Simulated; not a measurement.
Inside a calculation: six-band k.p model of the valence band of a wurtzite crystal. Values are carried at full precision from step to step, so a last printed digit may differ when a step is redone from the rounded ones.

At k = 0: E1 = D1c + D2c + Te + Le (pure HH); E2, E3 = Le + u +/- sqrt(u^2 + 2 D3c^2), u = (D1c - D2c + Te)/2, D1c = Dcr, D2c = D3c = Dso/3. The weight of LH in state 2 is fL = (E2 - Le)^2/((E2 - Le)^2 + 2 D3c^2). Relative strengths of transitions to the conduction band: for E perpendicular to c (TE) 1/2, fL/2, (1 - fL)/2; for E along c (TM) 0, 1 - fL, fL, with one momentum element for both directions.

Constants: hc = 1239.841984 eV nm; hbar^2/2m0 = 3.80998211 eV angstrom^2.

Parameters, chosen for this exercise (near those of AlGaN; the results hold for these values, not for the real material):
```
symbol  value    unit        meaning
Dcr     -0.1195  eV          crystal-field splitting
Dso     0.0187   eV          spin-orbit splitting
e_par   0.021                exx = eyy of a c-plane layer
D1      -16      eV
D2      7.11     eV
D3      8.4      eV
D4      -3.85    eV
C13     106      GPa
C33     386      GPa
Eg      5.868    eV          direct gap at Gamma from the top of the unstrained valence band
a1      -3.72    eV          gap potential along c
a2      -11.26   eV          gap potential in the plane
A1      -4.11
A2      -0.27
A3      3.77
A4      -1.6
A5      -1.56
A6      -1.59
kt      0.038    1/angstrom  in-plane wave vector
kz      0.056    1/angstrom  wave vector along c
kmax    0.1      1/angstrom  end of the path
```

## Edges without strain

Set Le = Te = 0.

E1, E2, E3 without strain (eV): [-0.1133, 0.0006, -0.1263]

fL = 0.0048

edges from the top (eV): [-0.1139, 0.0000, -0.1270]

The top is state 2, 100 % CH, which favours TM light.

## Strain terms

Strain of a c-plane layer: exx = eyy = e_par, ezz = -2 (C13/C33) e_par; Le = D1 ezz + D2 (exx + eyy), Te = D3 ezz + D4 (exx + eyy).

Form ezz, Le and Te.

ezz = -0.011534
Le (strain shift of all three valence states) = 0.48316 eV
Te (further shift of HH and LH) = -0.25858 eV

## Edges and polarisation under strain

Use Le and Te.

E1, E2, E3 under strain (eV): [0.1113, 0.4834, 0.0986]

fL = 0.0005

Relative strengths:
```
state     TE     TM
1      0.500  0.000
2      0.000  0.999
3      0.500  0.001
```

The top is state 2, 100 % CH, which favours TM light; the next state lies 372.1 meV lower.

## Transition energies

Conduction edge: Ec = (top of the unstrained valence band) + Eg + (a1 + D1) ezz + (a2 + D2)(exx + eyy).

Ec minus each strained valence edge (state 1 is HH, states 2 and 3 are mixtures of LH and CH); wavelength hc/E of the lowest.

Ec = 5.9218 eV

transitions to states 1, 2, 3 (eV): [5.8104, 5.4384, 5.8231]

wavelength = 228.0 nm

Strain moves the lowest transition by -430 meV.

## The block at one k

Block form of the six-band Hamiltonian (electron energies, z along c, kt the in-plane wave vector, c0 = hbar^2/2m0): H = [[F, K, -iW], [K, G, D - iW], [iW, D + iW, L]] in the basis HH, LH, CH; the other block is its conjugate and has the same levels. F = D1c + D2c + L + T, G = D1c - D2c + L + T, D = sqrt(2) D3c, with D1c = Dcr, D2c = D3c = Dso/3; L = c0 (A1 kz^2 + A2 kt^2) + Le, T = c0 (A3 kz^2 + A4 kt^2) + Te, K = c0 A5 kt^2, W = c0 A6 kt kz. The zero of energy is the CH state without spin-orbit coupling and strain; the term linear in k is left out.

Fill in the matrix.

H(k) (eV), rows HH, LH, CH and columns alike:
```
[[0.0970, -0.0086, 0.0129i],
 [-0.0086, 0.0845, 0.0088+0.0129i],
 [-0.0129i, 0.0088-0.0129i, 0.4326]]
```

## Levels and weights

H is one of the two 3 x 3 blocks into which the six-band matrix falls, in the basis HH, LH, CH of the unmixed zone-centre states. Diagonalise it.

levels from the top (eV): [0.4337, 0.1012, 0.0791]

weights, rows HH, LH, CH; columns top, second, third:
```
[[0.001, 0.786, 0.213],
 [0.002, 0.214, 0.785],
 [0.997, 0.000, 0.003]]
```

## Bands in the plane and along c

Six points from 0 to kmax each way.

Levels (eV):
```
|k| (1/angstrom)  top, in plane  second    third  top, along c  second, along c  third, along c
0.000                    0.4834  0.1113   0.0986        0.4834           0.1113          0.0986
0.020                    0.4829  0.1089   0.0954        0.4771           0.1108          0.0981
0.040                    0.4817  0.1050   0.0822        0.4583           0.1092          0.0966
0.060                    0.4796  0.1016   0.0570        0.4270           0.1066          0.0939
0.080                    0.4768  0.0979   0.0208        0.3832           0.1030          0.0903
0.100                    0.4730  0.0935  -0.0260        0.3269           0.0984          0.0856
```

Along c the HH state has the mass -1/(A1 + A3) = 2.94 and the CH state -1/A1 = 0.243; in the plane, far from the edge, the masses tend to -1/(A2 + A4 - A5) = 3.23, -1/(A2 + A4 + A5) = 0.292 and -1/A2 = 3.70.

## Checks

- Closed-form edges against the diagonalisation at k = 0: they agree to 1e-10 or better.

A small program; command `OMP_NUM_THREADS=1 python calculate.py 1051494 1051495 out.jsonl`; about 0.01 s on one thread of a shared Intel(R) Xeon(R) Processor @ 2.30GHz.
